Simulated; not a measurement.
# Changing the activity of metal 1 in an alloy

Model: Ellingham lines: oxide stability, oxygen pressures, gas ratios and reactions at interfaces. Computed by a small Python program. Command: `OMP_NUM_THREADS=1 python calculate.py 3003244 3003245 out.jsonl elling sweep`. One thread of a shared host (Intel(R) Xeon(R) Processor @ 2.30GHz), about 0.01 s of CPU time with the checks.

dG = dH - T dS with constant dH and dS, pure solids at unit activity unless said otherwise, pressures in bar. The gas reaction is 2 H2 + O2 -> 2 H2O. Melting, changes of phase, lower oxides and carbides, which would bend or add lines, are left out.

Inputs (values chosen for the exercise, modelled on TiO2 (oxide 1) and CoO (oxide 2)): dH of oxide 1 = -938.3 kJ/mol O2; dS of oxide 1 = -181 J/(mol K); dH of oxide 2 = -469.6 kJ/mol O2; dS of oxide 2 = -141 J/(mol K); metal atoms per O2 in oxide 1, n = 1; temperature T = 1325 K.

Reactions per mole of O2: Ti + O2 -> oxide 1; 2 Co + O2 -> oxide 2.

Constants: R = 8.314462618 J/(mol K).

Method. dG = dH - T dS; metal and oxide coexist at log10 p(O2) = dG/(R T ln 10). Metal 2 + oxide 1 -> metal 1 + oxide 2 has dG_x = dG_2 - dG_1 per mole of O2 moved. With metal 1 dissolved at activity a the reaction gains n R T ln a; it is at equilibrium for log10 a* = -dG_x/(n R T ln 10). The lines cross at T_x = (dH_2 - dH_1)/(dS_2 - dS_1).

One run for each value:
```
activity of metal 1 in an alloy  dG_x at the activity a (kJ/mol O2)  dG_x, pure metals (kJ/mol O2)
1.00e-08                                                     212.77                          415.7
1.00e-07                                                     238.13                          415.7
1.00e-06                                                     263.50                          415.7
1.00e-05                                                     288.87                          415.7
1.00e-04                                                     314.23                          415.7
1.00e-03                                                     339.60                          415.7
1.00e-02                                                     364.97                          415.7
1.00e-01                                                     390.33                          415.7
1.00e+00                                                     415.70                          415.7
```

What does the table show, and why?

Over the rows, dG_x at the activity a (kJ/mol O2) rises from 213 to 416; dG_x, pure metals (kJ/mol O2) does not change. dG_x falls by n R T ln 10 = 25.37 kJ for each decade of dilution and passes zero at a* = 10^-16.39: below it the oxide gives up metal to the alloy.

Extremes, crossings and ranges named in words are read from the listed rows.
